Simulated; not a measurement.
From lifetime after splitting back to iron density [Fe]: photoconductance decay in a wafer: bulk and surface recombination modes, and iron detection by pair splitting. Computed by a small Python program. Command: `OMP_NUM_THREADS=1 python calculate.py 3111991 3111992 out.jsonl pcd inv`. One thread of a shared host (Intel(R) Xeon(R) Processor @ 2.30GHz), about 0.07 s of CPU time with the checks.

Both faces of the wafer have the same S; injection is low and all coefficients are constant. x runs from -W/2 to W/2.

Inputs (values chosen for the exercise, modelled on p-type silicon): thickness W = 725 micrometre; diffusivity D = 25.7 cm^2/s; bulk lifetime tau_b without iron = 2700 microsecond; surface recombination velocity S = 98000 cm/s; electron cross section of Fe_i = 5.2e-15 cm^2; effective electron cross section of FeB = 7e-16 cm^2; thermal velocity v_th = 1.1e+07 cm/s.

Method:
- Even modes cos(a x) obey b tan b = S W/(2 D) with b = a W/2, odd modes sin(a x) obey -b cot b = S W/(2 D); each decays at the rate 1/tau_b + D a^2.
- tau_eff is the decay time of the first mode. The surface time is 1/(D a^2) of that mode; shortcuts for it are W/(2 S), W^2/(pi^2 D) and their sum, whose error is sum/surface time - 1.
- Low-injection rates add: 1/tau = 1/tau_eff + v_th sigma [Fe], with sigma of FeB before and of Fe_i after the pairs are split; [Fe] = C (1/tau_after - 1/tau_before), C = 1/(v_th (sigma_i - sigma_FeB)); a 1 % change needs about [Fe] = 0.01 C/tau_eff. The value for FeB is an effective one that includes re-emission from its level.

Task: A run gave the result below. Find the iron density [Fe], known to lie between 1.2e+10 and 2.6e+10 1/cm^3.

lifetime after splitting = 20.41927 microsecond

Result:

Each step takes the trial c = (a f_b - b f_a)/(f_b - f_a), f being the result less the target and a, b, c the logarithms of the listed values; c replaces end b, the old b replaces a if the sign of f changed, and otherwise f_a is halved.

Scan of the range:
```
iron density [Fe] (1/cm^3)  lifetime after splitting (microsecond)
1.20e+10                                                   20.5665
1.37e+10                                                   20.5255
1.55e+10                                                   20.4822
1.77e+10                                                   20.4295
2.01e+10                                                   20.3724
2.29e+10                                                   20.3061
2.60e+10                                                   20.2333
```

False position (Illinois rule, in the logarithm of the input) inside the bracket:
```
step        end a        end b        trial  lifetime after splitting (microsecond)
1     1.77000e+10  2.01000e+10  1.81089e+10                                 20.4198
2     2.01000e+10  1.81089e+10  1.81290e+10                                 20.4193
3     2.01000e+10  1.81290e+10  1.81310e+10                                 20.4192
4     1.81290e+10  1.81310e+10  1.81300e+10                                 20.4193
```

Lifetime after splitting falls at every point of a 13-point scan of the range (every second point is shown), so one value fits; it is bracketed by 1.77e10 and 2.01e10. Answer: iron density [Fe] = 1.813e10 1/cm^3.
